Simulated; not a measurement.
Changing the trap density D_0: MOS capacitor with interface traps: C-V stretch-out, conductance peak and subthreshold swing. Computed by a small Python program. Command: `OMP_NUM_THREADS=1 python calculate.py 3000893 3000894 out.jsonl mostraps sweep`. One thread of a shared host (Intel(R) Xeon(R) Processor @ 2.30GHz), about 0.01 s of CPU time with the checks.

Energies at the interface are counted from the valence band. psi > 0 means bending towards depletion, so the surface potential is +psi. Boltzmann statistics, full ionisation, no quantum confinement. Traps are neutral when filled up to E_n, with a sharp (zero-temperature) occupation.

Inputs (values chosen for the exercise, modelled on GaAs, with an insulator like Si3N4):
```
quantity                              value         unit
gap E_g                                1.41           eV
electron mass m_e                    0.0693          m_0
valleys M_c                               1            -
hole mass m_h                         0.545          m_0
dielectric constant eps_s              12.6            -
doping N                            9.2e+15        cm^-3
insulator constant eps_ox              7.29            -
insulator thickness t_ox                 47           nm
work-function difference phi_ms       -0.66            V
fixed charge N_f                    1.1e+10        cm^-2
neutrality level E_n                   0.97           eV
capture cross-section sigma           2e-17         cm^2
band bending towards depletion psi     0.27            V
temperature T                           300            K
edge density D_1                    2.2e+13  cm^-2 eV^-1
tail width w                          0.091           eV
```

Substrate: p-type. Trap spectrum: U-shaped.

Constants: m_0 = 9.1093837015e-31 kg; k_B = 1.380649e-23 J/K; h = 6.62607015e-34 J s; k_B = 8.617333262e-05 eV/K; eps_0 = 8.8541878128e-12 F/m; e = 1.602176634e-19 C.

Method:
- N_c = 2 M_c (2 pi m_e k_B T/h^2)^(3/2) and N_v = 2 (2 pi m_h k_B T/h^2)^(3/2), masses in units of m_0.
- n_i = sqrt(N_c N_v) exp(-E_g/2 k_B T); E_F = k_B T ln(N_v/N); phi_B = (k_B T/e) ln(N/n_i); L_D = sqrt(eps_s eps_0 k_B T/(e^2 N)); C_ox = eps_ox eps_0/t_ox.
- With u = psi/k_B T and r = (n_i/N)^2: F = sqrt(exp(-u) + u - 1 + r (exp(u) - u - 1)); Q_s = -sign(u) sqrt(2) eps_s eps_0 (k_B T/e) F/L_D; C_s = (eps_s eps_0/(sqrt(2) L_D)) |1 - exp(-u) + r (exp(u) - 1)|/F; at high frequency, below strong inversion, the terms in r are dropped.
- D(E) = D_0 + D_1 [exp(-E/w) + exp(-(E_g - E)/w)].
- E_F at the interface is E_s = E_F + psi; Q_it = -e int from E_n to E_s of D(E) dE; C_it = e D(E_s) (per volt); V_G = phi_ms + psi - (Q_s + Q_it + e N_f)/C_ox.
- C_LF = [1/C_ox + 1/(C_s + C_it)]^-1; C_HF = [1/C_ox + 1/C_s(HF)]^-1; high-low estimate D = [(1/C_LF - 1/C_ox)^-1 - (1/C_HF - 1/C_ox)^-1]/e; stretch-out |dV_G/d psi| = 1 + (C_s + C_it)/C_ox; swing factor at this bending (the subthreshold swing when psi lies between phi_B and 2 phi_B) S = ln(10) (k_B T/e)(1 + (C_s(HF) + C_it)/C_ox).
- v = sqrt(3 k_B T/m) with the majority mass; surface density n_s = N exp(-psi/k_B T); tau = 1/(sigma v n_s); for a continuum of levels G_p/omega = C_it ln(1 + omega^2 tau^2)/(2 omega tau), which peaks at omega tau = 1.98, the frequency 1.98/(2 pi tau); potential fluctuations are left out.

One run for each value; columns: (1) trap density D_0 (cm^-2 eV^-1); (2) swing factor S (mV/decade); (3) C_LF (microF/cm^2); (4) stretch-out; (5) gate voltage V_G (V); (6) peak of G_p/omega (microF/cm^2):
```
(1)          (2)      (3)     (4)      (5)     (6)
1.00e+10    96.2  0.05233   1.616   -0.237  0.0107
3.00e+10    97.6  0.05354   1.639   -0.250  0.0120
7.00e+10   100.3  0.05586   1.686   -0.274  0.0145
2.00e+11   109.4  0.06259   1.837   -0.352  0.0229
4.00e+11   123.3  0.07101   2.071   -0.474  0.0358
1.00e+12   164.9  0.08777   2.771   -0.837  0.0745
3.00e+12   303.8  0.11043   5.104   -2.048  0.2034
8.00e+12   651.0  0.12478  10.937   -5.075  0.5258
2.00e+13  1484.4  0.13183  24.937  -12.341  1.2994
```

Over the rows, swing factor S (mV/decade) rises from 96.2 to 1480 (exponent d ln y / d ln x 0.013 between the first rows and 0.90 between the last); C_LF (microF/cm^2) rises from 0.0523 to 0.132 (exponent d ln y / d ln x 0.021 between the first rows and 0.060 between the last); stretch-out rises from 1.62 to 24.9 (exponent d ln y / d ln x 0.013 between the first rows and 0.90 between the last). At the high end the exponent of peak of G_p/omega is 0.99, close to 1: the peak measures D directly.

Caution (all rows): traps deeper than about 24 k_B T and minority carriers reach equilibrium slowly or not at all, so the charges here are limits for very slow sweeps.

Extremes, crossings and ranges named in words are read from the listed rows.
